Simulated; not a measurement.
Thermal, flicker and telegraph noise of a field-effect transistor. Changing the electrical oxide thickness t. Computed by a small Python program. Command: `OMP_NUM_THREADS=1 python calculate.py 3013572 3013573 out.jsonl noise sweep`. One thread of a shared host (Intel(R) Xeon(R) Processor @ 2.30GHz), about 0.01 s of CPU time with the checks.

Strong inversion, threshold roll-off and channel-length modulation left out; noise sources are uncorrelated and are given as one-sided spectral densities. The drain voltage is 50 mV.

Inputs (values chosen for the exercise, modelled on a silicon n-channel):

| quantity | value | unit |
|---|---|---|
| width W | 0.37 | micrometre |
| length L | 51 | nm |
| mobility mu | 430 | cm^2/(V s) |
| overdrive V_ov | 0.3 | V |
| oxide trap density N_t | 6.4e+16 | 1/(eV cm^3) |
| oxide barrier phi | 3 | eV |
| oxide mass m_ox | 0.34 | m_0 |
| Coulomb scattering coefficient alpha_sc | 6800 | V s/C |
| frequency f | 20000 | Hz |
| temperature T | 200 | K |

Operating region: linear. Flicker model: number with correlated mobility.

Constants: eps_0 = 8.8541878128e-12 F/m; hbar = 1.054571817e-34 J s; m_0 = 9.1093837015e-31 kg; e = 1.602176634e-19 C; k_B = 8.617333262e-05 eV/K; k_B = 1.380649e-23 J/K.

Method:
- C_ox = 3.9 eps_0/t; I = mu C_ox (W/L) V_ov V_D; g_m = I/V_ov; g_d0 = I/V_D.
- Tunnelling length lambda = hbar/(2 sqrt(2 m_ox phi)); flat-band noise S_Vfb = e^2 k_B T lambda N_t/(W L C_ox^2 f). S_I = g_m^2 S_Vfb (1 + alpha_sc mu C_ox I/g_m)^2.
- Thermal: S_I = 4 k_B T g_d0; input-referred S_V = S_I/g_m^2; corner f_c where flicker equals thermal.
- Total input noise from 1 Hz to f_c: sqrt(S_V,thermal [f_c ln(f_c/1 Hz) + f_c - 1 Hz]).
- Active traps per decade of time constant: N_dec = N_t k_B T W L lambda ln(10); a single trap at the interface shifts the threshold by e/(W L C_ox) and the current by g_m times that; tunnelling depth for frequency f, z = lambda ln(1/(2 pi f tau_0)), tau_0 = 1e-10 s.

One run for each value:

| electrical oxide thickness t (nm) | S_Vfb (V^2/Hz) | corner frequency f_c (Hz) | input-referred thermal noise (nV/sqrt(Hz)) | threshold step of one trap (mV) |
|---|---|---|---|---|
| 1.0 | 6.0800e-15 | 1.6044e+07 | 11.092 | 0.2459 |
| 1.4 | 1.1917e-14 | 1.3848e+07 | 13.125 | 0.3442 |
| 1.9 | 2.1949e-14 | 1.2638e+07 | 15.290 | 0.4672 |
| 2.7 | 4.4323e-14 | 1.2014e+07 | 18.226 | 0.6639 |
| 3.7 | 8.3236e-14 | 1.2095e+07 | 21.336 | 0.9098 |
| 5.2 | 1.6440e-13 | 1.2870e+07 | 25.294 | 1.2786 |
| 7.2 | 3.1519e-13 | 1.4363e+07 | 29.764 | 1.7703 |
| 10.0 | 6.0800e-13 | 1.6777e+07 | 35.077 | 2.4588 |

Over the rows, S_Vfb (V^2/Hz) rises from 6.08e-15 to 6.08e-13 (exponent d ln y / d ln x about 2.0 throughout); corner frequency f_c (Hz) goes from 1.60e7 through a minimum among these rows, 1.20e7 at 2.70, to 1.68e7; input-referred thermal noise (nV/sqrt(Hz)) rises from 11.1 to 35.1 (exponent d ln y / d ln x about 0.50 throughout).

Caution (all rows): fewer than one trap per decade of time constant is active, so one device shows telegraph steps and the 1/f law is only a mean over many devices. Caution (rows 1.00): the probed depth exceeds the electrical oxide thickness, so in a plain SiO2 film traps would exchange with the gate and the 1/f law flattens.

Extremes, crossings and ranges named in words are read from the listed rows.
